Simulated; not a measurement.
X-ray photoelectron analysis of a thin oxide on a semiconductor: attenuation lengths, thickness, angle series and band offsets. Which input was changed? Computed by a small Python program. Command: `OMP_NUM_THREADS=1 python calculate.py 3113194 3113195 out.jsonl xps which`. One thread of a shared host (Intel(R) Xeon(R) Processor @ 2.30GHz), about 0.03 s of CPU time with the checks.

The same element is seen in the oxide and in the substrate, at nearly the same kinetic energy; films are flat and uniform, and the work function is ignored.

Inputs (values chosen for the exercise, modelled on SiO2 on silicon): photon energy = 2000 eV; binding energy of the core level = 99.4 eV; oxide density = 2.25 g/cm^3; oxide formula mass = 60.08 g/mol; valence electrons per oxide formula = 16; oxide gap = 8.88 eV; substrate density = 2.33 g/cm^3; substrate formula mass = 28.09 g/mol; valence electrons per substrate formula = 4; substrate gap = 1.12 eV; oxide thickness d = 1 nm; emission angle from the normal = 30 degrees; attenuation length over inelastic mean free path = 0.87; carbon overlayer = 0.96 nm.

Method:
- TPP-2M: lambda = E/(E_p^2 [b ln(c E) - C/E + D/E^2]) in angstrom, E_p = 28.8 sqrt(N_v rho/M), b = -0.10 + 0.944/sqrt(E_p^2 + E_g^2) + 0.069 rho^0.1, c = 0.191/sqrt(rho), U = N_v rho/M, C = 1.97 - 0.91 U, D = 53.4 - 20.8 U, with E = photon energy less binding energy in eV.
- Attenuation length L = factor x lambda.
- R_0 = (rho_o/M_o) L_o/((rho_s/M_s) L_s); peak ratio R = I_ox/I_sub = R_0 [exp(d/(L_o cos theta)) - 1]; hence d = L_o cos theta ln(1 + R/R_0). A carbon layer weakens both peaks alike, by exp(-d_C/(L_o cos theta)) if its L is taken equal to L_o. This R_0 leaves out intrinsic losses from the substrate peak, so calibrated values can be larger.

Task: One of these inputs alone was changed, within the range given: photon energy (1000 to 3000); oxide density (1.125 to 4.5); oxide thickness d (0.5 to 2); attenuation length over inelastic mean free path (0.7 to 1). Which one, and to what value?

Results:
```
run       ratio R  L in the oxide (nm)        R_0
before  0.1725721             4.319483  0.5631083
after   0.1518270             4.319483  0.5631083
```

Result:

Each candidate set to reproduce ratio R, and what it then gives:
```
candidate                                         range searched  value needed  L in the oxide (nm)      R_0
photon energy (eV)                                  1000 to 3000          2284               4.8344  0.56277
oxide density (g/cm^3)                              1.125 to 4.5         1.988               4.4494  0.51240
oxide thickness d (nm)                                  0.5 to 2        0.8930               4.3195  0.56311
attenuation length over inelastic mean free path        0.7 to 1        0.9742               4.8370  0.56311
```

Only oxide thickness d fits every result: it went from 1 to 0.893 nm. The next best candidate, oxide density, misses one result by 9.0 %.
